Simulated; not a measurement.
From one set of inputs to another, one input at a time: low-temperature mobility of a two-dimensional electron gas with static screening. Computed by a small Python program. Command: `OMP_NUM_THREADS=1 python calculate.py 3020472 3020473 out.jsonl twodeg ladder`. One thread of a shared host (Intel(R) Xeon(R) Processor @ 2.30GHz), about 0.06 s of CPU time with the checks.

One subband is filled, the gas is degenerate and scatters at the Fermi circle; one permittivity serves on both sides of the interface. All formulas are in SI units, masses times m_0. Piezoelectric and polar phonons are left out, and n_s is taken as set by a gate, independent of N_i.

The inputs printed are set A. Set A is modelled on an InAs channel; the values taken over come from a set modelled on a GaAs heterojunction. Inputs not listed in the table keep their values of set A, so the rows need not describe a real material.

Inputs (values chosen for the exercise, modelled on an InAs channel):
```
quantity,value,unit
in-plane mass m,0.0309,m_0
mass across the layer m_z,0.0311,m_0
permittivity eps,14.9,-
valley degeneracy g_v,1,-
sheet density n_s,2.2e+12,1/cm^2
depletion charge N_d,3e+10,1/cm^2
roughness height Delta,0.2,nm
correlation length Lambda,4.8,nm
remote charge density N_i,2.9e+11,1/cm^2
distance d of the charges from the interface,13,nm
density rho,5680,kg/m^3
sound velocity v_l,4250,m/s
deformation potential D_A,6.9,eV
temperature T,77,K
```

Wave function: ideal sheet. Roughness spectrum: exponential.

Constants: m_0 = 9.1093837015e-31 kg; e = 1.602176634e-19 C; eps_0 = 8.8541878128e-12 F/m; hbar = 1.054571817e-34 J s; k_B = 1.380649e-23 J/K.

Method:
- k_F = sqrt(2 pi n_s/g_v); E_F = hbar^2 k_F^2/(2 m); q_TF = g_v m e^2/(2 pi eps eps_0 hbar^2); Fang-Howard parameter b = [12 m_z e^2 (N_d + 11 n_s/32)/(eps eps_0 hbar^2)]^(1/3), mean depth 3/b; effective field F = e (N_d + n_s/2)/(eps eps_0).
- Form factors of a sheet of zero thickness: G(q) = 1, P(q) = exp(-q d). Dielectric function eps(q) = 1 + q_TF G(q)/q, with q = 2 k_F sin(theta/2).
- Roughness: <|U|^2> = (e F)^2 S(q), S = pi Delta^2 Lambda^2/(1 + q^2 Lambda^2/2)^(3/2).
- 1/tau_t = (m/(pi hbar^3)) int_0^pi (1 - cos theta) <|U|^2>/eps(q)^2 dtheta; the quantum rate 1/tau_q drops the factor (1 - cos theta); 200 Gauss-Legendre points in s with theta = pi s^2, s from 0 to 1; mu = e tau_t/m.
- Remote charges: <|U|^2> = N_i [e^2 P(q)/(2 eps eps_0 q)]^2.
- Unscreened deformation potential in equipartition: 1/tau = m D_A^2 k_B T I/(rho v_l^2 hbar^3), I = int |psi|^4 dz = 3 b/16 for the Fang-Howard function (used for both wave-function options); mu = e tau/m. Bloch-Grueneisen temperature T_BG = 2 hbar v_l k_F/k_B.
- At the Fermi circle the rates add, so 1/mu is the sum; sheet resistance 1/(n_s e mu); mean free path hbar k_F mu/e; the quantum time adds the rates 1/tau_q, with the isotropic acoustic rate e/(m mu).

Each row keeps all changes above it:
```
input moved,from,to,roughness mobility (cm^2/(V s)),remote-charge mobility (cm^2/(V s)),sheet resistance (ohm)
set A,-,-,2.4305e+06,6.7115e+06,2.613
roughness height Delta (nm),0.2,0.36,7.5017e+05,6.7115e+06,5.228
distance d of the charges from the interface (nm),13,12,7.5017e+05,5.6823e+06,5.305
sheet density n_s (1/cm^2),2.2e+12,4.9e+12,3.5749e+05,1.8990e+07,4.226
correlation length Lambda (nm),4.8,1.1,4.6664e+05,1.8990e+07,3.393
temperature T (K),77,40,4.6664e+05,1.8990e+07,3.106
remote charge density N_i (1/cm^2),2.9e+11,3.4e+11,4.6664e+05,1.6197e+07,3.118
in-plane mass m (m_0),0.0309,0.0691,1.1349e+05,8.4637e+06,12.922
```

Roughness mobility goes from 2.43e6 to 113000, a factor 0.0467 in all. The largest single move comes from in-plane mass m (a factor 0.243), and correlation length Lambda works against it (a factor 1.31). Remote-charge mobility goes from 6.71e6 to 8.46e6, a factor 1.26 in all. The largest single move comes from sheet density n_s (a factor 3.34), and in-plane mass m works against it (a factor 0.523). Sheet resistance goes from 2.61 to 12.9, a factor 4.94 in all. The largest single move comes from in-plane mass m (a factor 4.14), and sheet density n_s works against it (a factor 0.797). The single moves hold for this order of the switches; the total does not depend on the order.

Caution (all rows): E_F exceeds 100 meV in a band of small mass, where non-parabolicity and upper valleys, left out here, matter. Caution (all rows): E_F exceeds 1.1 (hbar^2 e^2 F^2/2 m_z)^(1/3), of the order of the first subband spacing (1.75 times that in a triangular well, less with self-consistent band bending), so a second subband may fill. Caution (rows temperature T, remote charge density N_i, in-plane mass m): T is not well above T_BG, where phonon scattering freezes out faster than equipartition says; the acoustic mobility is a lower bound.

Extremes, crossings and ranges named in words are read from the listed rows.
